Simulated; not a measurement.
Sublimation growth of silicon carbide: vapour species, transport through an inert gas, growth rate and heat balance: one step, computed by a small program. Command: `OMP_NUM_THREADS=1 python calculate.py 3121053 3121054 out.jsonl pvt walk`. One thread of a shared host (Intel(R) Xeon(R) Processor @ 2.30GHz), about 0.01 s of CPU time with the checks.

One-dimensional transport from source to seed; both surfaces are in equilibrium with SiC and carbon. Silicon is in excess in the vapour, so the carbon flux sets the growth. Molar volume of SiC 12.47 cm^3/mol; masses 28.09, 68.18 and 52.11 g/mol for Si, Si2C and SiC2.

Question. Transport and growth rate. log10(p_i/Pa) = A_i - B_i/T. D = D0 (T_m/273)^n (1e5/p) at the mean temperature T_m. Flux of species i: J_i = (p_source - p_seed)/(R_d + R_i), R_d = k_B T_m L/D, R_i = 2 sqrt(2 pi m_i k_B T_m)/alpha for the two surfaces. Growth rate = (J_Si2C + 2 J_SiC2) V_m/N_A. Excess silicon = (J_Si + 2 J_Si2C + J_SiC2)/(J_Si2C + 2 J_SiC2) - 1.

Inputs (values chosen for the exercise, of the order of those over SiC in contact with graphite): A(Si) = 12.81; B(Si) = 27470 K; A(Si2C) = 14.93; B(Si2C) = 34200 K; A(SiC2) = 15.13; B(SiC2) = 34030 K; seed temperature T = 2300 K; source less seed temperature = 40 K; gap L = 0.54 cm; inert gas pressure p = 10000 Pa; diffusivity at 273 K and 1e5 Pa = 0.16 cm^2/s; temperature exponent of D = 1.83; sticking coefficient alpha = 0.74; boule length = 3.4 cm.

Constants: k_B = 1.380649e-23 J/K; u = 1.6605390666e-27 kg; N_A = 6.02214076e+23 1/mol.

Give: D; R_d/R_i for SiC2; fluxes; growth rate; excess silicon per SiC grown; time for the boule at this rate.

Answer.

D = 80.313 cm^2/s

R_d/R_i for SiC2 = 60.384

fluxes (1/(cm^2 s)): Si 2.0247e+16, Si2C 4.1661e+15, SiC2 7.7948e+15

growth rate = 0.014727 mm/h

excess silicon per SiC grown = 0.84118

time for the boule at this rate = 2308.7 h

Diffusion through the gas limits the rate. These fluxes carry 0.84 silicon atoms per SiC beyond what growth needs; they must escape or react with the walls, and the source is left rich in carbon.
